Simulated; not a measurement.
Hydrogen passivation and dissociation of interface defects with a spread of activation energies: one step, computed by a small program.

Active defects P react as P + H2 -> HP + H and HP -> P + H; released atomic hydrogen is removed. All defects start active. Activation energies are normally distributed, independently for the two reactions.

Task: A five-point average. a = k_f0 [H2] exp(-E_f/k_B T), b = k_d0 exp(-E_d/k_B T); the active share of one kind of site is b/(a + b) + (a/(a + b)) exp(-(a + b) t). Gauss-Hermite nodes for a unit normal variable, z = 0, +/-1.355626, +/-2.856970 with weights 0.533333, 0.222076, 0.011257; E_f + s_f z is varied at the mean E_d.

Inputs (values chosen for the exercise, close to those used for dangling bonds at Si/SiO2):
```
quantity                        value    unit
mean passivation energy E_f      1.43      eV
spread s_f                      0.038      eV
prefactor k_f0                  5e-08  cm^3/s
mean dissociation energy E_d     2.75      eV
prefactor k_d0                4.9e+12     1/s
dissolved hydrogen [H2]       4.5e+16   cm^-3
anneal temperature T              640       K
anneal time t                      54       s
```

Ambient: hydrogen.

Constants: k_B = 8.617333262e-05 eV/K.

Give: Nodes; active share, five points.

Result:

Nodes:
```
z            weight  energy (eV)  rate (1/s)  active share
-2.856970  0.011257        1.321     0.08838        0.0085
-1.355626  0.222076        1.378     0.03141        0.1834
0.000000   0.533333        1.430     0.01234        0.5135
1.355626   0.222076        1.482     0.00485        0.7696
2.856970   0.011257        1.539     0.00172        0.9111
```

active share, five points = 0.4958

The run behind this took 0.04 s of wall time on one thread of Intel Xeon at 2.3 GHz. The host was shared with other jobs, which can slow a run.
